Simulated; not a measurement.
## Image-sensor pixel with a pinned photodiode, signal and noise: effect of the temperature

A buried n layer between a heavily doped p+ surface layer and a p layer is emptied into a floating diffusion, read through a source follower with correlated double sampling (reset noise cancelled). One-dimensional abrupt junctions; no blooming, lag or crosstalk.

Nc and Nv are given at 313 K and scale as (T/313 K)^1.5; all else is fixed. With k = 1 + Nn/Np, the two depletion regions meet at depth x = a sqrt(k)/(1 + sqrt(k)) from the p+ side; pinning voltage Vp = q Nn x^2/(2 eps0 eps_r) - Vb. Electrons in the diode at zero bias: Nn A [a - x0 (1 + 1/sqrt(k))], x0 = sqrt(2 eps0 eps_r Vb/(q Nn)). Floating-diffusion limit Cf dV/q; full well FW is the smaller of the two; conversion gain CG = q As/Cf; read noise in electrons vn/CG. QE = (1 - Rf)[exp(-al x1) - exp(-al x2)]. ni = sqrt(Nc Nv) exp(-Eg/(2 Vt)), Eg in volts; dark rates ni Wd A/tg (generation) and Jd ni^2 A (diffusion). Signal S = QE Ph; variance = S + dark rate x ti + (vn/CG)^2 + (pr S)^2; SNR = 20 log10(S/noise); dynamic range 20 log10(FW/noise at S = 0).

Inputs (values chosen for the exercise); material values close to those of silicon: band gap Eg = 1.11 eV; relative permittivity of the semiconductor eps_r = 11.9; conduction-band density of states at the reference temperature Nc = 3.03e19 cm^-3; valence-band density of states at the reference temperature Nv = 2.85e19 cm^-3; photodiode area A = 5.8 um^2; doping of the buried n layer Nn = 1e17 cm^-3; thickness of that layer a = 220 nm; doping of the p layer below Np = 6.9e15 cm^-3; built-in voltage Vb = 0.8 V; floating-diffusion capacitance Cf = 0.59 fF; usable swing of the floating diffusion dV = 0.6 V; source-follower gain As = 0.83; read noise at the output vn = 86 uV; absorption coefficient (light near 550 nm) al = 0.63 1/um; optical loss before the silicon Rf = 0.22; dead layer x1 = 0.15 um; depth of collection x2 = 6 um; generation lifetime tg = 0.0081 s; depleted depth Wd = 1.8 um; diffusion dark flux per ni^2 Jd = 6.8e6 x 1e-20 cm^4/s; gain non-uniformity pr = 0.9 %; exposure ti = 10 ms; photons on the photodiode per exposure Ph = 1300.

Constants: q = 1.602176634e-19 C, kB = 1.380649e-23 J/K, Vt = kB T/q, eps0 = 8.8541878128e-14 F/cm where lengths are in cm. Results are converted to the units shown.

The same in every row: Vp (V) = 1.5399; FW (electrons) = 2209.5; read noise (electrons) = 0.38156; QE = 0.69186.

Effect of the temperature:

| T (K) | dark rate (electrons/s) | SNR (dB) | dynamic range (dB) |
|---|---|---|---|
| 253 | 0.24229 | 29.234 | 75.183 |
| 268 | 1.1003 | 29.234 | 74.938 |
| 283 | 4.2996 | 29.233 | 74.131 |
| 298 | 14.958 | 29.233 | 72.185 |
| 313 | 48.420 | 29.231 | 68.894 |
| 328 | 155.06 | 29.227 | 64.591 |
| 343 | 524.04 | 29.210 | 59.573 |
| 358 | 1917.9 | 29.148 | 54.025 |

Read the table: what changes, and by how much?

As T goes from 253 to 358 K, the SNR stays near 29.2 dB and the dynamic range falls from 75.2 to 54.0 dB. The dark rate rises from 0.242 to 1920 electrons/s; it doubles every 6.9 K between the first two rows and every 8.0 K between the last two.

A small program, `OMP_NUM_THREADS=1 python calculate.py 2630128 2630129 out.jsonl`; Intel Xeon 2.30GHz, shared host, one thread, about 0.01 s.
